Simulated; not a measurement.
Low-temperature mobility of a two-dimensional electron gas with static screening. Changing the correlation length Lambda. Computed by a small Python program. Command: `OMP_NUM_THREADS=1 python calculate.py 3024276 3024277 out.jsonl twodeg sweep`. One thread of a shared host (Intel(R) Xeon(R) Processor @ 2.30GHz), about 0.05 s of CPU time with the checks.

One subband is filled, the gas is degenerate and scatters at the Fermi circle; one permittivity serves on both sides of the interface. All formulas are in SI units, masses times m_0. Piezoelectric and polar phonons are left out, and n_s is taken as set by a gate, independent of N_i.

Inputs (values chosen for the exercise, modelled on a ZnO heterojunction): in-plane mass m = 0.295 m_0; mass across the layer m_z = 0.298 m_0; permittivity eps = 8.21; valley degeneracy g_v = 1; sheet density n_s = 2.5e+11 1/cm^2; depletion charge N_d = 2.4e+10 1/cm^2; roughness height Delta = 0.34 nm; remote charge density N_i = 3e+11 1/cm^2; distance d of the charges from the interface = 2.7 nm; density rho = 5610 kg/m^3; sound velocity v_l = 6470 m/s; deformation potential D_A = 7.7 eV; temperature T = 4.2 K.

Wave function: ideal sheet. Roughness spectrum: Gaussian.

Constants: m_0 = 9.1093837015e-31 kg; e = 1.602176634e-19 C; eps_0 = 8.8541878128e-12 F/m; hbar = 1.054571817e-34 J s; k_B = 1.380649e-23 J/K.

Method:
- k_F = sqrt(2 pi n_s/g_v); E_F = hbar^2 k_F^2/(2 m); q_TF = g_v m e^2/(2 pi eps eps_0 hbar^2); Fang-Howard parameter b = [12 m_z e^2 (N_d + 11 n_s/32)/(eps eps_0 hbar^2)]^(1/3), mean depth 3/b; effective field F = e (N_d + n_s/2)/(eps eps_0).
- Form factors of a sheet of zero thickness: G(q) = 1, P(q) = exp(-q d). Dielectric function eps(q) = 1 + q_TF G(q)/q, with q = 2 k_F sin(theta/2).
- Roughness: <|U|^2> = (e F)^2 S(q), S = pi Delta^2 Lambda^2 exp(-q^2 Lambda^2/4).
- 1/tau_t = (m/(pi hbar^3)) int_0^pi (1 - cos theta) <|U|^2>/eps(q)^2 dtheta; the quantum rate 1/tau_q drops the factor (1 - cos theta); 200 Gauss-Legendre points in s with theta = pi s^2, s from 0 to 1; mu = e tau_t/m.
- Remote charges: <|U|^2> = N_i [e^2 P(q)/(2 eps eps_0 q)]^2.
- Unscreened deformation potential in equipartition: 1/tau = m D_A^2 k_B T I/(rho v_l^2 hbar^3), I = int |psi|^4 dz = 3 b/16 for the Fang-Howard function (used for both wave-function options); mu = e tau/m. Bloch-Grueneisen temperature T_BG = 2 hbar v_l k_F/k_B.
- At the Fermi circle the rates add, so 1/mu is the sum; sheet resistance 1/(n_s e mu); mean free path hbar k_F mu/e; the quantum time adds the rates 1/tau_q, with the isotropic acoustic rate e/(m mu).

One run for each value; columns: (1) correlation length Lambda (nm); (2) roughness mobility (cm^2/(V s)); (3) tau_t/tau_q, roughness; (4) mobility mu (cm^2/(V s)); (5) remote-charge mobility (cm^2/(V s)):
```
(1)           (2)     (3)     (4)     (5)
0.50   5.5308e+07  0.6799  2056.6  2062.2
0.86   1.8814e+07  0.6804  2056.4  2062.2
1.50   6.3068e+06  0.6818  2056.0  2062.2
2.60   2.2253e+06  0.6863  2054.8  2062.2
4.50   8.8347e+05  0.7006  2051.9  2062.2
7.70   4.9314e+05  0.7496  2048.1  2062.2
13.00  6.2113e+05  0.9683  2049.9  2062.2
23.00  3.2775e+06  2.6214  2055.4  2062.2
40.00  1.8747e+07  8.4129  2056.4  2062.2
```

Over the rows, roughness mobility (cm^2/(V s)) goes from 5.53e7 through a minimum among these rows, 493000 at 7.70, to 1.87e7; tau_t/tau_q, roughness rises from 0.680 to 8.41 (exponent d ln y / d ln x 0.0013 between the first rows and 2.1 between the last); mobility mu (cm^2/(V s)) goes from 2060 through a minimum among these rows, 2050 at 7.70, to 2060. At the low end the exponent of roughness mobility is -1.99, close to -2: short roughness, S proportional to Lambda^2. Roughness scatters most when k_F Lambda is of order 1, that is near Lambda = 8.0 nm: shorter roughness averages out, longer roughness deflects only through small angles.

Caution (all rows): T is below the Bloch-Grueneisen temperature T_BG, so equipartition fails: the acoustic mobility is only a lower bound and the acoustic share of 1/mu is overstated. Caution (all rows): k_F l is below 5, so the Boltzmann picture is near its limit and localisation corrections matter.

Extremes, crossings and ranges named in words are read from the listed rows.
